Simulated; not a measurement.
A single thermoelectric leg as a cooler, constant properties: two steps of the calculation.

One leg between Th and Tc = Th - dT, with R = (l/sg + 2 rc)/A and K = ka A/l. Half of the Joule heat, contacts included, reaches each end.

Inputs (values chosen for the exercise):
- S = 145 uV/K (size of the Seebeck coefficient)
- sg = 950 S/cm (electrical conductivity)
- ka = 0.82 W/(m K) (thermal conductivity)
- l = 2.1 mm (leg length)
- A = 0.7 mm^2 (leg area)
- Th = 310 K (hot-side temperature)
- rc = 0 ohm cm^2 (resistivity of each of the two contacts)
- dT = 44 K (temperature difference)

Problem 1. Resistance, conductance and the largest temperature difference. Z = S^2/(R K); the lowest cold side is Tc,min = (sqrt(1 + 2 Z Th) - 1)/Z, so dT,max = Z Tc,min^2/2.

Wanted: R; K; Z; Z Th; dT,max.

Solution 1.

R = 31.579 mohm
K = 0.27333 mW/K
Z = 2.4358 x 1e-3 1/K
Z Th = 0.75511
dT,max = 70.096 K

Problem 2. The two working points. Qc = S Tc I - I^2 R/2 - K dT, power W = S dT I + I^2 R, COP = Qc/W. Qc is largest at I_q = S Tc/R, and COP at I_c = S dT/(R (Mz - 1)), Mz = sqrt(1 + Z (Th + Tc)/2), where COP = (Tc/dT)(Mz - Th/Tc)/(Mz + 1).

Find: I_q; Qc at I_q; COP at I_q; I_c; Qc at I_c; COP at I_c.

Solution 2.

I_q = 1.221 A
Qc at I_q = 11.53 mW
COP at I_q = 0.2100
I_c = 0.6637 A
Qc at I_c = 6.616 mW
COP at I_c = 0.3647

The best COP is 6.03 % of the Carnot value Tc/dT, and it costs 42.6 % of the largest cooling power.

Numbers from a small program (`OMP_NUM_THREADS=1 python calculate.py 2800007 2800008 out.jsonl`; about 0.01 s on one thread of a shared Intel Xeon 2.30GHz).
